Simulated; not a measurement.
# From log10 p_B2 back to saturation temperature T

Model: liquidus of a compound AB in a simple-solution melt, liquid-phase epitaxy and vapour pressures. Computed by a small Python program. Command: `OMP_NUM_THREADS=1 python calculate.py 3021615 3021616 out.jsonl liq35 inv`. One thread of a shared host (Intel(R) Xeon(R) Processor @ 2.30GHz), about 0.03 s of CPU time with the checks.

x is the atom fraction of B in the melt. The melt is a simple solution: R T ln gamma_B = W (1 - x)^2, R T ln gamma_A = W x^2, W = a + b T. The solid AB is stoichiometric.

Inputs (values chosen for the exercise, modelled on GaP for the melt):

| quantity | value | unit |
|---|---|---|
| melting point T_F | 1740 | K |
| entropy of fusion S_F | 70.8 | J/(mol K) |
| interaction a | 11.4 | kJ/mol |
| interaction slope b | -19.2 | J/(mol K) |
| heat of evaporation of A | 237 | kJ/mol |
| entropy of evaporation of A | 107 | J/(mol K) |
| heat of evaporation of B as (1/2) B2 | 73 | kJ/mol |
| entropy of evaporation of B as (1/2) B2 | 67.7 | J/(mol K) |

Constants: R = 8.314462618 J/(mol K).

Method. Liquidus (Vieland): f(x) = R T ln[4 x (1 - x)] + 2 W (1/2 - x)^2 + S_F (T_F - T) = 0. Over the A-rich liquidus: p_A = gamma_A (1 - x) exp(S_A/R - H_A/(R T)), p_B2 = [gamma_B x exp(S_B/R - H_B/(R T))]^2, in bar. Free evaporation is congruent while the A flux over this liquidus is at least the B flux; with A and B2 taken as equal in mass for the estimate, T_c solves p_A = 2 p_B2.

Task: A run gave the result below. Find the saturation temperature T, known to lie between 840 and 1600 K.

log10 p_B2 = -0.7639433

Result:

Each step takes the trial c = (a f_b - b f_a)/(f_b - f_a), f being the result less the target and a, b, c the logarithms of the listed values; c replaces end b, the old b replaces a if the sign of f changed, and otherwise f_a is halved.

Scan of the range:

| saturation temperature T (K) | log10 p_B2 |
|---|---|
| 840 | -11.4289 |
| 935 | -9.0217 |
| 1040 | -6.8719 |
| 1160 | -4.8882 |
| 1290 | -3.1439 |
| 1440 | -1.4837 |
| 1600 | 0.0579 |

False position (Illinois rule, in the logarithm of the input) inside the bracket:

| step | end a | end b | trial | log10 p_B2 |
|---|---|---|---|---|
| 1 | 1440.00 | 1600.00 | 1512.61 | -0.767717 |
| 2 | 1600.00 | 1512.61 | 1513.00 | -0.763987 |
| 3 | 1600.00 | 1513.00 | 1513.00 | -0.763900 |
| 4 | 1513.00 | 1513.00 | 1513.00 | -0.763943 |

log10 p_B2 rises at every point of a 13-point scan of the range (every second point is shown), so one value fits; it is bracketed by 1440 and 1600. Answer: saturation temperature T = 1513 K.
